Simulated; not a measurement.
Interface traps by the conductance method, one level: two steps of the calculation.

MOS capacitor on an n-type substrate; psi is the band bending, negative in depletion; only majority carriers are counted. The traps exchange electrons with the conduction band; their admittance lies in parallel with Cd, and that pair in series with Cox and Rs. w = 2 pi f.

Parameters, values chosen for the exercise: series resistance times area Rs = 0.0021 ohm cm^2; signal frequency f = 460 Hz.

Problem 1. Parallel conductance and capacitance. With x = w tau: Gp/w = Cit x/(1 + x^2), Cp = Cd + Cit/(1 + x^2).

Cd = 249.81478 nF/cm^2
tau = 7.9054656e-5 s
Cit = 244.78338 nF/cm^2

Give: x; Gp/w; Cp.

Solution 1.

x = 0.22849
Gp/w = 53.155 nF/cm^2
Cp = 482.45 nF/cm^2

The peak of Gp/w lies at x = 1 with the height 0.5 Cit; this frequency gives 0.217 Cit.

Problem 2. What the bridge reads. Z = Rs + 1/(i w Cox) + 1/(Gp + i w Cp); the bridge reads 1/Z = Gm + i w Cm.

Cox = 2158.2083 nF/cm^2
Gp/w = 53.155208 nF/cm^2
Cp = 482.45279 nF/cm^2

Wanted: Cm; Gm/w.

Solution 2.

Cm = 395.0 nF/cm^2
Gm/w = 35.49 nF/cm^2

Numbers from a small program (`OMP_NUM_THREADS=1 python calculate.py 2030169 2030170 out.jsonl`; about 0.01 s on one thread of a shared Intel Xeon 2.30GHz).
